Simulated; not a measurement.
Inside a calculation. Model: Monte Carlo simulation of one carrier in a uniform electric field. Computed by a small Python program that keeps every step. Command: `OMP_NUM_THREADS=1 python calculate.py 3018269 3018270 out.jsonl mcfl walk`. One thread of a shared host (Intel(R) Xeon(R) Processor @ 2.30GHz), about 3 s of CPU time with the checks. Intermediate numbers are printed to about 7 digits and carried at full precision; extremes and crossings named in words are read from the listed rows.

The force e F acts along +z. Flights end at the constant total rate Gamma; the part of Gamma that the real rates do not fill is self-scattering, which leaves k unchanged. One valley, no impurities and no intervalley scattering.

Inputs (values chosen for the exercise, modelled on AlN):
```
quantity                                             value    unit
effective mass m                                     0.325     m_0
non-parabolicity alpha                               0.093    1/eV
static permittivity eps_s                              8.5       -
high-frequency permittivity eps_inf                    4.6       -
density rho                                           3260  kg/m^3
sound velocity v_l                                   11000     m/s
acoustic deformation potential D_A                      10      eV
optical phonon energy hbar w                           110     meV
lattice temperature T                                  350       K
electric field F                                       3.5   kV/cm
energy E_max up to which Gamma must cover the rates      1      eV
seed of the random numbers                           51490       -
```

Crystal: polar. Band: Kane.

starting wave vector (1/nm): -0.27  -0.062  -0.093

Constants: k_B = 1.380649e-23 J/K; e = 1.602176634e-19 C; hbar = 1.054571817e-34 J s; m_0 = 9.1093837015e-31 kg; hbar = 6.582119569e-16 eV s; eps_0 = 8.8541878128e-12 F/m; k_B = 8.617333262e-05 eV/K.

## Total rate Gamma

Kane band: hbar^2 k^2/(2 m) = E (1 + alpha E), speed v = hbar k/(m (1 + 2 alpha E)), states per spin, volume and energy g(E) = m k (1 + 2 alpha E)/(2 pi^2 hbar^2); overlap factors are set to 1. Masses are multiplied by m_0 and all formulas are in SI units. Phonon occupation N_q = 1/(exp(hbar w/(k_B T)) - 1). Acoustic deformation potential (elastic, equipartition, absorption and emission together): 1/tau = 2 pi k_B T D_A^2 g(E)/(hbar rho v_l^2). Polar optical, unscreened: W = e^2 w (1/eps_inf - 1/eps_s) m (1 + 2 alpha E') ln|(k + k')/(k - k')| / (4 pi eps_0 hbar^2 k), times N_q for absorption (E' = E + hbar w) and N_q + 1 for emission (E' = E - hbar w > 0), with alpha = 0 for a parabolic band; mean cosine of the angle <cos> = (k^2 + k'^2)/(2 k k') - 1/ln|(k + k')/(k - k')|. Gamma is 1.05 times the largest total rate on the grid E = (j + 1/2) E_max/400, j = 0..399.

largest total rate = 156.5301 1e12/s

energy of the largest rate = 451.25 meV

Gamma = 164.3566 1e12/s

## Flight 1

Random numbers (0.02 to 0.98, from up to 60 sets tried for early real events), one row a flight:
```
       r1      r2      r3      r4
1  0.0872  0.5818  0.5944  0.2336
2  0.1245  0.0219  0.1329  0.7805
3  0.9432  0.3669  0.9701  0.7858
4  0.9223  0.2219  0.6656  0.4988
5  0.9725  0.9764  0.6060  0.8757
6  0.6669  0.4845  0.7791  0.3694
7  0.4107  0.2200  0.8604  0.5795
```

Flight: t = -ln(r1)/Gamma; k_z grows by e F t/hbar; E follows from the band; dz = (E_end - E_start)/(e F). Use row 1 of the random numbers.

flight time t = 14.84304 fs

k at the end of the flight (1/nm): -0.2700000  -0.0620000  -0.0851073

energy at the end = 9.836845 meV

displacement dz = -0.4699783 nm

## Scattering event 1

Choice: with cumulative rates in the order acoustic, absorption, emission, the process is the first whose sum exceeds r2 Gamma; if none, self-scattering. Final state: E' = E, E + hbar w or E - hbar w gives k'. Isotropic processes: cos(theta) = 1 - 2 r3 from the z axis, phi = 2 pi r4, k' (sin theta cos phi, sin theta sin phi, cos theta). Polar processes: cos(b) = [1 + xi - (1 + 2 xi)^r3]/xi, xi = 2 k k'/(k - k')^2, b from the old direction n; new direction cos b n + sin b (cos phi e1 + sin phi e2), e1 = (z x n)/|z x n|, e2 = n x e1.

cumulative rates (1e12/s): acoustic 0.733607, absorption 6.400668, emission 6.400668

r2 Gamma = 95.62266 1e12/s

Process chosen: self-scattering

k after event 1, the start of the next flight (1/nm): -0.2700000  -0.0620000  -0.0851073

## Flight 2

Use row 2 of the random numbers.

flight time t = 12.67640 fs

k at the end of the flight (1/nm): -0.2700000  -0.0620000  -0.0783667

energy at the end = 9.707902 meV

displacement dz = -0.3684086 nm

## Scattering event 2

The formulas are those given above.

cumulative rates (1e12/s): acoustic 0.728762, absorption 6.396785, emission 6.396785

r2 Gamma = 3.599409 1e12/s

Process chosen: absorption

k after event 2, the start of the next flight (1/nm): -0.6451627  -0.2533315  -0.7430286

## All printed flights

Drift estimate: sum dz / sum t.

Flights:
```
flight    t (fs)  E at the end (meV)     dz (nm)          process  k_x (1/nm)  k_y (1/nm)  k_z (1/nm)
1       14.84304              9.8368  -0.4699783  self-scattering  -0.2700000  -0.0620000  -0.0851073
2       12.67640              9.7079  -0.3684086       absorption  -0.6451627  -0.2533315  -0.7430286
3        0.35579            119.6757  -0.0921062         emission   0.2574468   0.0711486   0.1061550
4        0.49213              9.6822   0.0185985  self-scattering   0.2574468   0.0711486   0.1064166
5        0.16966              9.6844   0.0064225  self-scattering   0.2574468   0.0711486   0.1065069
6        2.46486              9.7173   0.0939191  self-scattering   0.2574468   0.0711486   0.1078175
7        5.41440              9.7909   0.2103374  self-scattering   0.2574468   0.0711486   0.1106966
```

drift estimate from these flights = -16509.53 m/s

5 of the 7 flights end in self-scattering. So few flights say little about the drift velocity: the estimate is noise at this length.

## Low-field mobility from the linear Boltzmann equation

On the grid E_j = (j + 1/2) hbar w/12 up to 20 k_B T + 2 hbar w, solve (sum of rates) l(E) = v(E) + W_abs <cos> l(E + hbar w) + W_em <cos> l(E - hbar w); mu_0 = e sum g v l exp(-E/k_B T)/(3 k_B T sum g exp(-E/k_B T)).

low-field mobility mu_0 = 724.3887 cm^2/(V s)

## Long runs: velocity against field

Each row: 250 carriers from a thermal start, 1600 flights each, the first half discarded, random numbers not printed; the error is the standard error over ten groups; the mean energy is taken at the ends of flights, which sample time evenly. Fields at which more than 0.02 % of the events exceed Gamma are left out.

Monte Carlo results:
```
F (kV/cm)  drift velocity (1e5 m/s)  error (1e5 m/s)  mu_0 F (1e5 m/s)  mean energy (meV)  real events (%)
0.88                         0.0534            0.013          0.063746               47.3             7.52
1.80                         0.1140            0.019          0.130390               50.0             7.53
3.50                         0.2210            0.015          0.253536               49.5             7.57
7.00                         0.4320            0.018          0.507072               51.3             7.71
14.00                        0.7090            0.013          1.014144               52.9             8.11
```

At the lowest field the drift velocity is 0.84 +/- 0.20 of the ohmic value mu_0 F, at the highest 0.70 +/- 0.01. The mean energy goes from 47 to 53 meV against the parabolic-band thermal value 3 k_B T/2 = 45 meV: the curve bends below the ohmic line although the mean energy changes little, since phonon emission removes both energy and momentum. Only 8 to 8 % of the events are real; the rest is the price of a constant Gamma. Where hbar w is several k_B T, energy relaxes slowly and the low-field energies may still be drifting.

Checks made by the program: energy gained in the printed flights against e F dz (relative difference 4e-10).
